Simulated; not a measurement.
Changing the relaxation energy E_R: oxide trap near a transistor channel: two-state multiphonon kinetics, telegraph noise and bias instability. Computed by a small Python program. Command: `OMP_NUM_THREADS=1 python calculate.py 3014365 3014366 out.jsonl oxidetrap sweep`. One thread of a shared host (Intel(R) Xeon(R) Processor @ 2.30GHz), about 0.01 s of CPU time with the checks.

An n-channel device under positive gate bias. The trap is empty (state 1) or holds an electron (state 2); both states are parabolas of equal curvature, and the electron reservoir is taken at the Fermi level of the channel.

Inputs (values chosen for the exercise, with an insulator like HfO2 on silicon): trap depth x from the interface = 0.35 nm; tunnel barrier phi_b = 1.53 eV; tunnelling mass m_ox = 0.21 m_0; trap level above E_F at zero field E_t = 0.18 eV; oxide field F = 1.7 MV/cm; attempt rate k_0 at the interface = 3e+12 1/s; temperature T = 350 K.

Parts treated: one trap and an ensemble.

Constants: hbar^2/(2 m_0) = 3.80998212 eV angstrom^2; k_B = 8.617333262e-05 eV/K.

Method. kappa = sqrt(2 m_ox phi_b)/hbar = sqrt(m_ox phi_b/(hbar^2/2m_0)); attenuation length lambda = 1/(2 kappa); factor exp(-x/lambda) for a rectangular barrier. E_21 = E_t - e F x is the energy of state 2 over state 1; barriers E_c = (E_R + E_21)^2/(4 E_R), E_e = E_c - E_21; tau_c = exp(E_c/k_B T)/(k_0 P), tau_e = exp(E_e/k_B T)/(k_0 P), P the tunnelling factor; occupation f_2 = tau_e/(tau_c + tau_e); 1/tau_0 = 1/tau_c + 1/tau_e.

One run for each value:
```
relaxation energy E_R (eV)  capture time tau_c (s)  emission time tau_e (s)  capture barrier E_c (eV)  occupation f_2
0.50                                     1.506e-09                2.771e-11                    0.1925         0.01807
0.93                                     4.757e-08                8.754e-10                    0.2967         0.01807
1.40                                     2.241e-06                4.123e-08                    0.4128         0.01807
1.80                                     6.054e-05                1.114e-06                    0.5123         0.01807
2.20                                     1.647e-03                3.031e-05                    0.6119         0.01807
3.10                                     2.816e+00                5.182e-02                    0.8364         0.01807
3.50                                     7.721e+01                1.421e+00                    0.9363         0.01807
```

Give the missing row, relaxation energy E_R (eV) = 2.60.

Computed row:
```
relaxation energy E_R (eV)  capture time tau_c (s)  emission time tau_e (s)  capture barrier E_c (eV)  occupation f_2
2.60                                     4.497e-02                8.276e-04                    0.7116         0.01807
```

Interpolating between the two neighbouring rows (the first column on a logarithmic scale, the others too where they are positive) misses most in capture time tau_c (s), by 38 %. Over the rows, capture time tau_c (s) rises from 1.51e-9 to 77.2 (exponent d ln y / d ln x 5.6 between the first rows and 27 between the last); emission time tau_e (s) rises from 2.77e-11 to 1.42 (exponent d ln y / d ln x 5.6 between the first rows and 27 between the last); capture barrier E_c (eV) rises from 0.193 to 0.936 (exponent d ln y / d ln x 0.70 between the first rows and 0.93 between the last). E_R changes both barriers alike, by about a quarter of itself, and leaves the occupation alone.
